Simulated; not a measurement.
Inside a calculation. Model: silicon, its oxide and volatile SiO: active and passive oxidation, oxide removal in vacuum and hydrogen. Computed by a small Python program that keeps every step. Command: `OMP_NUM_THREADS=1 python calculate.py 3008272 3008273 out.jsonl sioeq walk`. One thread of a shared host (Intel(R) Xeon(R) Processor @ 2.30GHz), about 0.01 s of CPU time with the checks. Intermediate numbers are printed to about 7 digits and carried at full precision; extremes and crossings named in words are read from the listed rows.

Ideal gases, pure solids, standard pressure 1e5 Pa; N_Si = 49.9 atoms/nm^3, N_ox = 22.1 SiO2/nm^3, masses SiO 44.085 u and O2 31.998 u.

Inputs (values chosen for the exercise, modelled on the Si-O-H system):

| quantity | value | unit |
|---|---|---|
| dH of Si + SiO2 -> 2 SiO(g) | 687.8 | kJ/mol |
| dS of Si + SiO2 -> 2 SiO(g) | 330 | J/(mol K) |
| temperature T | 1080 | K |
| total pressure p | 1 | Pa |
| oxidant fraction y | 1800 | ppm |
| sticking coefficient s | 0.039 | - |
| oxide thickness d | 1.6 | nm |
| evaporation coefficient alpha of SiO | 0.018 | - |

Ambient: O2 at low pressure (molecular flow).

Constants: R = 8.314462618 J/(mol K); u = 1.6605390666e-27 kg; k_B = 1.380649e-23 J/K; e = 1.602176634e-19 C; N_A = 6.02214076e+23 1/mol.

## SiO pressure over Si and SiO2

At the Si/SiO2 contact p_eq(SiO) = 1e5 Pa x exp[-(dH - T dS)/(2 R T)]. Free evaporation: flux = alpha p_eq/sqrt(2 pi M k_B T); two SiO remove one SiO2, so the oxide thins at flux/(2 N_ox).

p_eq(SiO) = 9.682967e-04 Pa

evaporation flux = 0.2104590 1/(nm^2 s)

thinning rate = 0.004761516 nm/s

time to remove the oxide in vacuum = 336.0274 s

p_eq rises a decade for each 65 K. Caution: real oxides go by voids that nucleate and spread, which takes longer than uniform thinning.

## Active or passive

At the Si/SiO2 contact p_eq(SiO) = 1e5 Pa x exp[-(dH - T dS)/(2 R T)]. Molecular flow: each O2 that sticks makes two SiO. The surface stays bare (active) while 2 s p_ox/sqrt(M_O2) < alpha p_eq/sqrt(M_SiO), so p_c = alpha p_eq sqrt(M_O2/M_SiO)/(2 s). Etch rate when active = 2 s x flux of O2/N_Si. p_ox = y p.

oxidant pressure p_ox = 0.0018 Pa

critical pressure p_c = 1.903717e-04 Pa

p_ox/p_c = 9.455187

etch rate at min(p_ox, p_c) = 0.2530569 nm/min

temperature above which the surface stays bare = 1147.301 K

Passive: oxide covers the surface; the rate given is the largest active one, reached just below p_c.

## Removing the oxide in this ambient

The net loss of SiO is the evaporation flux alpha p_eq/sqrt(2 pi M k_B T) times (1 - p_ox/p_c); time = 2 N_ox d/flux; none if the net flux is not positive (shown as 0).

net flux of SiO = 0 1/(nm^2 s)

bake time = 0 s

The oxide cannot be removed at this T.

## The boundary against temperature

The formulas are those given above.

Boundary:

| T (K) | p_eq(SiO) (Pa) | p_c (Pa) | largest etch rate, at p_ox = p_c (nm/min) | state at p_ox |
|---|---|---|---|---|
| 973 | 1.435298e-05 | 2.821863e-06 | 3.951912e-03 | passive |
| 1048 | 3.007078e-04 | 5.912057e-05 | 7.977847e-02 | passive |
| 1123 | 4.196365e-03 | 8.250251e-04 | 1.075487e+00 | passive |
| 1198 | 4.209901e-02 | 8.276863e-03 | 1.044636e+01 | active |
| 1273 | 3.218651e-01 | 6.328018e-02 | 7.747851e+01 | active |
| 1348 | 1.962340e+00 | 3.858054e-01 | 4.590406e+02 | active |
| 1423 | 9.888185e+00 | 1.944064e+00 | 2.251312e+03 | active |
| 1498 | 4.237706e+01 | 8.331529e+00 | 9.403652e+03 | active |

From 973 to 1498 K the tolerated oxidant rises by 6.5 decades, with the slope dH/2 = 3.56 eV. The given ambient is active in 5 of the eight rows. At 973 K a bare surface needs under 2.8e-6 Pa of oxidant, which is why cool epitaxy needs ultraclean gas, low pressure or high vacuum. Caution: above about 1 Pa the flow is no longer molecular, so the hottest rows are out of range.

Checks made by the program: van 't Hoff slope (relative difference below 1e-10).
